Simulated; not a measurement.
# Silicon, its oxide and volatile SiO: active and passive oxidation, oxide removal in vacuum and hydrogen, step by step

A worked calculation. Computed by a small Python program that keeps every step. Command: `OMP_NUM_THREADS=1 python calculate.py 3004189 3004190 out.jsonl sioeq walk`. One thread of a shared host (Intel(R) Xeon(R) Processor @ 2.30GHz), about 0.01 s of CPU time with the checks. Intermediate numbers are printed to about 5 digits and carried at full precision; extremes and crossings named in words are read from the listed rows.

Ideal gases, pure solids, standard pressure 1e5 Pa; N_Si = 49.9 atoms/nm^3, N_ox = 22.1 SiO2/nm^3, masses SiO 44.085 u and O2 31.998 u.

Inputs (values chosen for the exercise, modelled on the Si-O-H system):
```
quantity                              value       unit
dH of Si + SiO2 -> 2 SiO(g)           696.5     kJ/mol
dS of Si + SiO2 -> 2 SiO(g)             341  J/(mol K)
temperature T                          1500          K
total pressure p                          1         Pa
oxidant fraction y                     2400        ppm
sticking coefficient s                0.019          -
oxide thickness d                       1.9         nm
evaporation coefficient alpha of SiO  0.046          -
```

Ambient: O2 at low pressure (molecular flow).

Constants: R = 8.314462618 J/(mol K); u = 1.6605390666e-27 kg; k_B = 1.380649e-23 J/K; e = 1.602176634e-19 C; N_A = 6.02214076e+23 1/mol.

## SiO pressure over Si and SiO2

At the Si/SiO2 contact p_eq(SiO) = 1e5 Pa x exp[-(dH - T dS)/(2 R T)]. Free evaporation: flux = alpha p_eq/sqrt(2 pi M k_B T); two SiO remove one SiO2, so the oxide thins at flux/(2 N_ox).

p_eq(SiO) = 60.107 Pa

evaporation flux = 28329 1/(nm^2 s)

thinning rate = 640.94 nm/s

time to remove the oxide in vacuum = 0.0029644 s

p_eq rises a decade for each 124 K. Caution: real oxides go by voids that nucleate and spread, which takes longer than uniform thinning.

## Active or passive

At the Si/SiO2 contact p_eq(SiO) = 1e5 Pa x exp[-(dH - T dS)/(2 R T)]. Molecular flow: each O2 that sticks makes two SiO. The surface stays bare (active) while 2 s p_ox/sqrt(M_O2) < alpha p_eq/sqrt(M_SiO), so p_c = alpha p_eq sqrt(M_O2/M_SiO)/(2 s). Etch rate when active = 2 s x flux of O2/N_Si. p_ox = y p.

oxidant pressure p_ox = 0.0024 Pa

critical pressure p_c = 61.989 Pa

p_ox/p_c = 3.8716e-05

etch rate at min(p_ox, p_c) = 1.3188 nm/min

temperature above which the surface stays bare = 1099.8 K

Active: the surface is free of oxide and is etched in step with the oxidant pressure. Caution: above about 1 Pa the flow is no longer molecular.

## Removing the oxide in this ambient

The net loss of SiO is the evaporation flux alpha p_eq/sqrt(2 pi M k_B T) times (1 - p_ox/p_c); time = 2 N_ox d/flux; none if the net flux is not positive (shown as 0).

net flux of SiO = 28328 1/(nm^2 s)

bake time = 0.0029645 s

The bake takes 1.0 times as long as in vacuum.

## The boundary against temperature

The formulas are those given above.

Boundary:
```
T (K)  p_eq(SiO) (Pa)    p_c (Pa)  largest etch rate, at p_ox = p_c (nm/min)  state at p_ox
973        1.6244e-05  1.6753e-05                                 1.1430e-02        passive
1048       3.5369e-04  3.6476e-04                                 2.3980e-01        passive
1123       5.1030e-03  5.2628e-03                                 3.3423e+00         active
1198       5.2710e-02  5.4361e-02                                 3.3425e+01         active
1273       4.1349e-01  4.2644e-01                                 2.5437e+02         active
1348       2.5793e+00  2.6601e+00                                 1.5419e+03         active
1423       1.3266e+01  1.3681e+01                                 7.7185e+03         active
1498       5.7908e+01  5.9721e+01                                 3.2839e+04         active
```

From 973 to 1498 K the tolerated oxidant rises by 6.6 decades, with the slope dH/2 = 3.61 eV. The given ambient is active in 6 of the eight rows. At 973 K a bare surface needs under 1.7e-5 Pa of oxidant, which is why cool epitaxy needs ultraclean gas, low pressure or high vacuum. Caution: above about 1 Pa the flow is no longer molecular, so the hottest rows are out of range.

Checks made by the program: van 't Hoff slope (relative difference below 1e-10).
